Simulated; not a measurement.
Competing polymorphs of an oxide film: bulk, surface, grain-boundary, dopant and field terms. Changing the width sigma of ln R. Computed by a small Python program. Command: `OMP_NUM_THREADS=1 python calculate.py 3022453 3022454 out.jsonl polymorph sweep`. One thread of a shared host (Intel(R) Xeon(R) Processor @ 2.30GHz), about 0.01 s of CPU time with the checks.

Phases: monoclinic m (reference), polar orthorhombic o, tetragonal t. Free energies per formula unit (f.u.); 1 J/m^2 x angstrom^3/nm = 6.241509 meV.

Inputs (values chosen for the exercise, of the order of those of hafnia and zirconia):
```
quantity                                    value          unit
energy of the polar phase o over m           48.1      meV/f.u.
energy of the tetragonal phase t over m       116      meV/f.u.
entropy of o over m                        0.0041  meV/(f.u. K)
entropy of t over m                         0.058  meV/(f.u. K)
surface energy of m                             3         J/m^2
surface energy of o                          2.42         J/m^2
surface energy of t                           2.1         J/m^2
grain-boundary energy over surface energy    0.56             -
volume per formula unit Omega                33.9    angstrom^3
film thickness h                              4.4            nm
temperature T                                1100             K
dopant content x                              3.1             %
shift of o per % of dopant                   -8.2      meV/f.u.
shift of t per % of dopant                    -18      meV/f.u.
interlayer thickness (SiO2)                  0.88            nm
```

Geometry: columnar grains in a film.

permittivities of m, o, t: 20  28  44

Method:
- Bulk term b = H - T S + (shift) x, zero for m. The undoped bulk turns from m to t at T = H_t/S_t.
- With G = b + gamma Omega A (b the bulk free energy per formula unit, A the area per volume), two phases i, j cross at A_ij = (b_j - b_i)/(Omega (gamma_i - gamma_j)); o has a window only if A_mo < A_ot.
- Grain radii are log-normal by volume with median R and width sigma; the share with A above A* is that with radius below R*, R* = f_b/(A* - 2/h) (all grains if A* <= 2/h), share = (1/2) erfc[-ln(R*/R)/(sqrt 2 sigma)]. Effective permittivity of a layer of thickness h built of such grains, taken in parallel: sum of share x eps; EOT = interlayer + 3.9 h/eps.

One run for each value:
```
width sigma of ln R  share of o  effective permittivity
0.1                           0                      44
0.2                           0                      44
0.3                           0                      44
0.4                           0                      44
0.5                           0                      44
0.6                           0                      44
0.7                           0                      44
0.8                           0                      44
```

Over the rows, share of o does not change; effective permittivity does not change.

Extremes, crossings and ranges named in words are read from the listed rows.
